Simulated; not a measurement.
# Crystal pulling from the melt: segregation, interface stability, heat balance and point-defect regime, step by step

A worked calculation. Computed by a small Python program that keeps every step. Command: `OMP_NUM_THREADS=1 python calculate.py 3018586 3018587 out.jsonl pull walk`. One thread of a shared host (Intel(R) Xeon(R) Processor @ 2.30GHz), about 0.01 s of CPU time with the checks. Intermediate numbers are printed to about 7 digits and carried at full precision; extremes and crossings named in words are read from the listed rows.

A dilute solute; steady pulling with a flat interface unless it is found unstable.

Inputs (values chosen for the exercise, modelled on gallium in silicon): equilibrium coefficient k0 = 0.0079; initial melt concentration C0 = 4.1e+18 1/cm^3; diffusivity in the melt D = 0.00012 cm^2/s; kinematic viscosity nu = 0.0039 cm^2/s; crystal rotation = 15 rpm; pull rate V = 1.2 mm/min; gradient in the melt G_L = 11 K/cm; solid conductivity k_S = 21.4 W/(m K); melt conductivity k_L = 57.4 W/(m K); latent heat per volume L = 4170 J/cm^3; melting point T_m = 1685 K; interface energy gamma = 0.33 J/m^2; frozen fraction g = 0.9; critical ratio xi_c = 0.14 mm^2/(min K).

Loss from the melt surface: none.

Constants: k_B = 1.380649e-23 J/K.

## Boundary layer and effective coefficient

delta = 1.61 D^(1/3) nu^(1/6) omega^(-1/2), omega = 2 pi rpm/60; k_eff = k0/[k0 + (1 - k0) exp(-V delta/D)] (Burton, Prim and Slichter); the melt at the interface is enriched by k_eff/k0.

boundary layer delta = 251.3837 micrometre

V delta/D = 0.4189728

k_eff = 0.01196198

enrichment at the interface = 1.514174

k_eff has moved 0.4 % of the way from k0 to 1. A 10 % ripple of V gives striations of 4.14 % in C_s, since d ln k_eff/d ln V = (1 - k_eff) V delta/D.

## Concentration at the frozen fraction g

Axial profile: C_s = k_eff C0 (1 - g)^(k_eff - 1); bulk melt C_L = C_s/k_eff. Usable fraction: the g at which C_s has changed by 30 % from its first value (0.99 at most).

C_s = 4.771169e+17 1/cm^3

C_L = 3.988613e+19 1/cm^3

usable fraction = 0.2332087

C_s rises along the crystal.

## Heat balance and the ratio V/G

k_S G_S = k_L G_L + L V; the largest rate for this G_S, with G_L = 0, is k_S G_S/L. Voronkov: the crystal grows vacancy-rich if V/G_S > xi_c and interstitial-rich if below; at fixed G_L the neutral rate solves V = xi_c G_S(V).

gradient in the solid G_S = 68.47664 K/cm

largest rate = 2.108489 mm/min

V/G_S = 0.1752423 mm^2/(min K)

neutral pull rate = 0.7574636 mm/min

V/G_S is 1.25 xi_c: vacancies survive and can cluster into voids. Latent heat makes up 57 % of the flux.

## Constitutional supercooling

Liquidus slope per concentration (van 't Hoff): |m| = k_B T_m^2 (1 - k0)/L. Solute gradient at the interface: G_C = (V/D) C_s (1 - k0)/k0. Constitutional supercooling sets in when |m| G_C > G_L. Critical C_s from the equality.

|m| = 9.326152e-21 K cm^3

|m| G_C = 9.313317 K/cm

critical C_s = 5.635249e+17 1/cm^3

ratio |m| G_C/G_L = 0.8466652

The interface is stable by this test, with a margin of 1.2.

## Morphological stability

Liquidus slope per concentration (van 't Hoff): |m| = k_B T_m^2 (1 - k0)/L. Solute gradient at the interface: G_C = (V/D) C_s (1 - k0)/k0. Constitutional supercooling sets in when |m| G_C > G_L. Mullins-Sekerka for a thick solute layer: a ripple of wave number w grows if S(w) = -Gam w^2 - G* + |m| G_C (w* - V/D)/(w* - (1 - k0) V/D) > 0, Gam = gamma T_m/L, G* = (k_S G_S + k_L G_L)/(k_S + k_L), w* = V/(2D) + sqrt((V/(2D))^2 + w^2). The critical C_s is that at which the maximum of S over w is zero.

critical C_s, Mullins-Sekerka = 1.369039e+18 1/cm^3

wavelength at onset = 1124.008 micrometre

ratio to the constitutional value = 2.429421

The full theory allows 2.43 times more solute: the weighted gradient G* replaces G_L, and capillarity and lateral diffusion help. At g the interface is stable. Caution: the onset wavelength exceeds the stirred boundary layer, so flow cuts off the solute field assumed in this theory.

## Along the crystal

Axial profile: C_s = k_eff C0 (1 - g)^(k_eff - 1); bulk melt C_L = C_s/k_eff.

Axial profile:
```
g     C_s (1/cm^3)  C_s/C_s(0)  the same for k0, no loss  C_s over constitutional limit  C_s over Mullins-Sekerka limit
0.00  4.904410e+16     1.00000                   1.00000                       0.087031                        0.035824
0.20  6.114170e+16     1.24667                   1.24780                       0.108499                        0.044660
0.40  8.124221e+16     1.65651                   1.65995                       0.144168                        0.059343
0.60  1.212737e+17     2.47275                   2.48197                       0.215206                        0.088583
0.75  1.929501e+17     3.93422                   3.95643                       0.342398                        0.140938
0.85  3.196244e+17     6.51708                   6.56750                       0.567188                        0.233466
0.92  5.948063e+17    12.12799                  12.25306                       1.055510                        0.434470
0.97  1.567649e+18    31.96407                  32.42261                       2.781863                        1.145073
```

C_s changes by a factor 32.0 up to g = 0.97, against 32.4 for k0 without loss. The constitutional limit is passed from g = 0.92 on, the full limit from g = 0.97 on: from there on the crystal breaks down unless V is cut.

Checks made by the program: the striation formula against a difference (relative difference below 1e-10).
